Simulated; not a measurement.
Inside a calculation. Model: photoconductance decay in a wafer: bulk and surface recombination modes, and iron detection by pair splitting. Computed by a small Python program that keeps every step. Command: `OMP_NUM_THREADS=1 python calculate.py 3111240 3111241 out.jsonl pcd walk`. One thread of a shared host (Intel(R) Xeon(R) Processor @ 2.30GHz), about 0.01 s of CPU time with the checks. Intermediate numbers are printed to about 6 digits and carried at full precision; extremes and crossings named in words are read from the listed rows.

Both faces of the wafer have the same S; injection is low and all coefficients are constant. x runs from -W/2 to W/2.

Inputs (values chosen for the exercise, modelled on p-type silicon): thickness W = 150 micrometre; diffusivity D = 24.7 cm^2/s; bulk lifetime tau_b without iron = 460 microsecond; surface recombination velocity S = 34000 cm/s; absorption coefficient alpha = 20 1/cm; iron density [Fe] = 1.1e+11 1/cm^3; electron cross section of Fe_i = 9.7e-15 cm^2; effective electron cross section of FeB = 5.5e-16 cm^2; thermal velocity v_th = 1.1e+07 cm/s; boron density N_A = 3.6e+16 1/cm^3; storage temperature T = 310 K.

Constants: k_B = 8.617333262e-05 eV/K.

## Newton steps for the first mode

h = S W/(2 D). Solve f(b) = b sin b - h cos b = 0 from b = (pi/2) sqrt(h/(h + pi^2/4)), with f'(b) = (1 + h) sin b + b cos b; four steps.

h = 10.3239

Steps:
```
step        b  residual f(b)
0     1.41119   -2.47559e-01
1     1.43289    1.10404e-04
2     1.43288              0
3     1.43288              0
4     1.43288              0
```

## Decay rates of the even modes

Even modes cos(a x) obey b tan b = S W/(2 D) with b = a W/2, odd modes sin(a x) obey -b cot b = S W/(2 D); each decays at the rate 1/tau_b + D a^2.

The first four even modes: b, surface rate and decay time:
```
n      b_n  surface rate D a^2 (1/s)  decay time (microsecond)
0   1.4329               9.01564e+05                   1.10652
1   4.3164               8.18114e+06                   0.12220
2   7.2422               2.30314e+07                   0.04341
3  10.2155               4.58237e+07                   0.02182
```

## Effective lifetime

tau_eff is the decay time of the first mode. The surface time is 1/(D a^2) of that mode; shortcuts for it are W/(2 S), W^2/(pi^2 D) and their sum, whose error is sum/surface time - 1.

tau_eff = 1.10652 microsecond

surface time = 1.10918 microsecond

W/(2 S) = 0.220588 microsecond

W^2/(pi^2 D) = 0.922966 microsecond

error of the sum = 3.09878 %

tau_eff/tau_b = 0.00240547

The surfaces are fast, and diffusion to them sets the surface time. tau_eff is only 0.0024 of tau_b, so it understates the bulk lifetime.

## Weights of the modes

Light from one face makes n(x, 0) proportional to exp(-alpha (x + W/2)). Only even modes carry the thickness average: weight c_n = [sin b/b] int n cos(a x) dx / (int cos^2(a x) dx x mean n), with int exp(-alpha (x + W/2)) cos(a x) dx = [alpha cos b (1 - E) + a sin b (1 + E)]/(alpha^2 + a^2), E = exp(-alpha W), and int cos^2 = W/2 + sin(2 b)/(2 a).

weights c_0 to c_5: [0.871645, 0.085128, 0.024219, 0.009319, 0.004212, 0.002129]

## The decay curve

Mean density = sum_n c_n exp(-t/tau_n) over 60 modes; the local decay time is -1/(d ln n/dt).

Decay:
```
t / (W^2/(pi^2 D))  t (microsecond)  mean density/start  local decay time (microsecond)
0.02                        0.01846            0.951587                         0.46611
0.05                        0.04615            0.904015                         0.60758
0.10                        0.09230            0.844918                         0.75098
0.20                        0.18459            0.756857                         0.91349
0.50                        0.46148            0.576348                         1.07714
1.00                        0.92297            0.378562                         1.10546
2.00                        1.84593            0.164374                         1.10651
```

The local decay time goes from 0.466 to 1.11 microsecond against tau_eff = 1.11. Early on higher modes speed the decay, so a fit must start late.

## Iron from pair splitting

Low-injection rates add: 1/tau = 1/tau_eff + v_th sigma [Fe], with sigma of FeB before and of Fe_i after the pairs are split; [Fe] = C (1/tau_after - 1/tau_before), C = 1/(v_th (sigma_i - sigma_FeB)); a 1 % change needs about [Fe] = 0.01 C/tau_eff. The value for FeB is an effective one that includes re-emission from its level.

lifetime with pairs = 1.10570 microsecond

lifetime after splitting = 1.09233 microsecond

factor C = 9.93542e+12 microsecond/cm^3

drop of the lifetime = 1.20937 %

[Fe] for a 1 % change at this tau_eff = 8.97902e+10 1/cm^3

The other recombination paths cancel in the difference of rates, but they set how large the change is: 1.2 % asks for a careful measurement.

## Pairs form again

Association time tau_a = 5.7e5 (T/N_A) exp(0.66 eV/(k_B T)) s with T in K and N_A in 1/cm^3 (an empirical form); the unpaired share is exp(-t/tau_a).

tau_a = 4.39170 min

time until 5 % have paired = 13.5159 s

time until 99 % have paired = 0.337076 h

Checks made by the program: Newton steps against bracketing (relative difference below 1e-10); sum of 400 weights (relative difference 1e-08).
